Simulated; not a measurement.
What moves the results: six-band k.p model of the valence band of a wurtzite crystal. A value that a table varies takes the place of the one given here.

At k = 0: E1 = D1c + D2c + Te + Le (pure HH); E2, E3 = Le + u +/- sqrt(u^2 + 2 D3c^2), u = (D1c - D2c + Te)/2, D1c = Dcr, D2c = D3c = Dso/3. The weight of LH in state 2 is fL = (E2 - Le)^2/((E2 - Le)^2 + 2 D3c^2). Relative strengths of transitions to the conduction band: for E perpendicular to c (TE) 1/2, fL/2, (1 - fL)/2; for E along c (TM) 0, 1 - fL, fL, with one momentum element for both directions.

Strain of a c-plane layer: exx = eyy = e_par, ezz = -2 (C13/C33) e_par; Le = D1 ezz + D2 (exx + eyy), Te = D3 ezz + D4 (exx + eyy).

Conduction edge: Ec = (top of the unstrained valence band) + Eg + (a1 + D1) ezz + (a2 + D2)(exx + eyy).
Constants: kB = 8.617333262e-05 eV/K.

Values chosen for the exercise (near those of AlGaN; not measured data):
- Dcr = -0.1381 eV (crystal-field splitting)
- Dso = 0.0177 eV (spin-orbit splitting)
- Eg = 5.392 eV (direct gap at Gamma from the top of the unstrained valence band)
- a1 = -3.85 eV (gap potential along c)
- a2 = -11.18 eV (gap potential in the plane)
- D1 = -13.14 eV
- D2 = 7.11 eV
- D3 = 8.48 eV
- D4 = -4 eV
- C13 = 112 GPa
- C33 = 364 GPa
- T = 300 K (temperature)
- e_par = -0.0061 (exx = eyy of a c-plane layer)

## Strain and the order of the valence edges

Edges from the unstrained top. Degree of polarisation (TE - TM)/(TE + TM), each state weighted by exp(E/kT) alone (equal densities of states).

Results:
```
e_par (%)  E1 (meV)  E2 (meV)  E3 (meV)     fL  lowest transition (eV)  polarisation
-2.00        -314.4    -325.7    -447.2  0.995                  5.6601         0.979
-1.50        -269.0    -279.5    -336.3  0.978                  5.6263         0.809
-1.00        -223.6    -219.2    -239.7  0.211                  5.5881        -0.111
-0.50        -178.1    -111.1    -190.8  0.011                  5.4916        -0.875
0.00         -132.7       0.0    -145.0  0.003                  5.3920        -0.987
0.50          -87.2     111.4     -99.4  0.002                  5.2922        -0.998
1.00          -41.8     222.8     -53.9  0.001                  5.1923        -0.999
1.50            3.6     334.3      -8.4  0.001                  5.0924        -0.999
2.00           49.1     445.8      37.1  0.000                  4.9925        -1.000
```

E1 = E2 requires Dcr + Te = 0, which here falls at e_par = -1.04 %, inside the sweep: state 1 is on top for smaller e_par and state 2 beyond. The polarisation goes from +0.98 to -1.00 and changes sign between -1.50 and -1.00 %; the lowest transition moves by -167 meV per 1 % on average.

## Crystal field against spin-orbit coupling

No strain; Dcr is varied.

Results:
```
Dcr (meV)  Dcr/Dso  E1 (meV)  E2 (meV)  E3 (meV)  E1 - E2 (meV)  E1 - E3 (meV)     fL
-47.2        -2.67     -41.3       1.3     -54.4          -42.6           13.1  0.023
-23.6        -1.33     -17.7       2.2     -31.7          -19.9           14.0  0.065
-11.8        -0.67      -5.9       3.3     -21.0           -9.2           15.1  0.136
-5.9         -0.33       0.0       4.3     -16.1           -4.3           16.1  0.211
0.0           0.00       5.9       5.9     -11.8            0.0           17.7  0.333
5.9           0.33      11.8       8.3      -8.3            3.5           20.1  0.500
11.8          0.67      17.7      11.8      -5.9            5.9           23.6  0.667
23.6          1.33      29.5      21.0      -3.3            8.5           32.8  0.864
47.2          2.67      53.1      42.9      -1.6           10.2           54.7  0.964
```

At Dcr = 0 the cubic pattern returns: E1 = E2, E3 lies Dso = 17.7 meV lower and fL = 0.333 (1/3). For large positive Dcr, E1 - E2 tends to 2 Dso/3 = 11.8 meV (last row 10.2) and state 2 turns LH-like; for negative Dcr state 2 rises to the top and turns CH-like (98 % in the first row). In every row the two splittings add up to Dcr + Dso and multiply to (2/3) Dcr Dso.

## What each parameter does

Splittings at k = 0 under the strain, fL and the lowest transition. Each row changes one parameter from the base and keeps the others.

Results:
```
case               E1 - E2 (meV)  E1 - E3 (meV)      fL  lowest transition (eV)
base                      -52.65          12.88  0.0165                  5.5133
D3 = 6.784 eV             -58.92          12.78  0.0137                  5.5134
e_par = -0.00488          -68.56          12.67  0.0107                  5.4892
a1 = -4.62 eV             -52.65          12.88  0.0165                  5.5105
D1 = -15.768 eV           -52.65          12.88  0.0165                  5.5133
C13 = 89.6 GPa            -58.92          12.78  0.0137                  5.5163
Dcr = -0.11048 eV         -25.80          13.65  0.0469                  5.5127
a2 = -8.944 eV            -52.65          12.88  0.0165                  5.4861
D4 = -3.2 eV              -62.27          12.74  0.0125                  5.5135
```

The largest shifts from the base row, up to three for each result and ties (the steps differ in size, so this ranks the rows, not the parameters). E1 - E2 (meV): Dcr +26.85, e_par -15.91, D4 -9.62; unchanged at the printed digits by a1, D1 and a2. E1 - E3 (meV): Dcr +0.77, e_par -0.21, D4 -0.14; unchanged at the printed digits by a1, D1 and a2. fL: Dcr +0.0305, e_par -0.0058, D4 -0.0040; unchanged at the printed digits by a1, D1 and a2. lowest transition (eV): a2 -0.0273, e_par -0.0242, C13 +0.0030; unchanged at the printed digits by D1. D1 and D2 shift all valence edges and the conduction edge alike, so they drop out of splittings and transitions.

A small program; command `OMP_NUM_THREADS=1 python calculate.py 1081096 1081097 out.jsonl`; about 0.01 s on one thread of a shared Intel(R) Xeon(R) Processor @ 2.30GHz.
